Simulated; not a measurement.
Inside a calculation: finite square well with mass mismatch (envelope functions). Values are carried at full precision from step to step, so a last printed digit may differ when a step is redone from the rounded ones.

A square well of width L and depth V0, mass mw inside and mb outside, energies from the bottom of the well, c = hbar^2/2m0. k = sqrt(mw E/c), kappa = sqrt(mb (V0 - E)/c). psi and psi'/m are continuous at the walls (BenDaniel-Duke), so level n solves k L + 2 atan[(k/mw)/(kappa/mb)] = n pi.

Constants: hbar^2/2m0 = 3.80998211 eV angstrom^2.

Values chosen for the exercise (near those of a GaAs well in AlAs, Gamma valley only: the X edge of AlAs, about 0.2 eV up, is left out; not measured data):
- L = 60 angstrom (well width)
- V0 = 0.946 eV (barrier height)
- mw = 0.0685 m0 (mass in the well)
- mb = 0.147 m0 (mass in the barrier)
- alpha_w = 0.62 1/eV (non-parabolicity in the well)
- alpha_b = 0.53 1/eV (non-parabolicity in the barrier)

## How many levels are bound

At E = V0 the arctangent equals pi/2, so level n is bound if k0 L > (n - 1) pi with k0 = sqrt(mw V0/c). Compare with the infinitely deep well, E1(hard) = c (pi/L)^2/mw.

k0 = 0.13042 1/angstrom
k0 L/pi = 2.4908
number of bound levels = 3
E1(hard) = 0.1525 eV

The count does not depend on mb. One more level binds at L = 72.3 angstrom.

## The lowest level by bisection

f(E) = k L + 2 atan[(k/mw)/(kappa/mb)] - pi rises with E. Twelve halvings of [0, V0]: keep the half in which f changes sign.

Bisection:
```
step  low (eV)  high (eV)  midpoint (eV)        k    kappa        f
1      0.00000    0.94600        0.47300  0.09222  0.13509   4.3351
2      0.00000    0.47300        0.23650  0.06521  0.16545   2.1749
3      0.00000    0.23650        0.11825  0.04611  0.17871   0.6363
4      0.00000    0.11825        0.05912  0.03260  0.18498  -0.4621
5      0.05912    0.11825        0.08869  0.03993  0.18187   0.1349
6      0.05912    0.08869        0.07391  0.03645  0.18343  -0.1483
7      0.07391    0.08869        0.08130  0.03823  0.18265  -0.0034
8      0.08130    0.08869        0.08499  0.03909  0.18226   0.0665
9      0.08130    0.08499        0.08314  0.03866  0.18246   0.0318
10     0.08130    0.08314        0.08222  0.03845  0.18256   0.0143
11     0.08130    0.08222        0.08176  0.03834  0.18261   0.0055
12     0.08130    0.08176        0.08153  0.03829  0.18263   0.0010
```

After twelve halvings the bracket is V0/4096 = 0.231 meV wide.

## Bound levels

Solve the condition for each n (six at most). With A = cos(kL/2) for even and sin(kL/2) for odd levels, the probability in the barriers is Pb = (A^2/kappa)/(A^2/kappa + L/2 +/- sin(kL)/(2k)), + for even.

Levels:
```
n  parity  E (eV)  k (1/angstrom)  kappa (1/angstrom)      Pb
1    even  0.0815         0.03827             0.18264  0.0226
2     odd  0.3323         0.07729             0.15388  0.0874
3    even  0.7481         0.11597             0.08738  0.2376
```

The lowest level lies at 53 % of the infinite-well value and decays into the barrier over 1/kappa = 5.5 angstrom. Above about 0.5 eV (from level 3 on) a parabolic band is a rough model.

## Mass in the plane and density of states

To first order in the in-plane energy, 1/m_par = (1 - Pb)/mw + Pb/mb for each subband. Each adds a step D = m_par/(2 pi c) to the density of states per area (spin included, one valley); 1/angstrom^2 = 1e16/cm^2.

Subbands:
```
n  m_par (m0)  D (1e13/(eV cm^2))
1      0.0693               2.896
2      0.0719               3.002
3      0.0785               3.277
```

## Levels with energy-dependent masses

Non-parabolic bands: mw is replaced by mw (1 + alpha_w E) and mb by mb (1 - alpha_b (V0 - E)), in k, kappa and the matching condition alike.

Solve the same condition with the energy-dependent masses, and list the shift from the parabolic levels that exist in both.

Levels:
```
n  E (eV)  mass inside  mass outside  shift (meV)
1  0.0902       0.0723        0.0803          8.7
2  0.3177       0.0820        0.0980        -14.6
3  0.6168       0.0947        0.1214       -131.3
4  0.9233       0.1077        0.1452            -
```

Level 1 moves by +8.7 meV and level 3 by -131.3 meV. The lighter mass deep in the barrier hardens the wall for low levels; the heavier mass in the well wins higher up. The heavier mass inside raises k at E = V0, which binds further levels (1 of them among the six at most that are listed).

## Checks

- Lowest level by finite differences (200 cells across the well) against the matching condition, eV: both 0.0815.

Run: a small program, `OMP_NUM_THREADS=1 python calculate.py 1251243 1251244 out.jsonl`; Intel(R) Xeon(R) Processor @ 2.30GHz, one thread, shared host; about 0.01 s of CPU time with all checks.
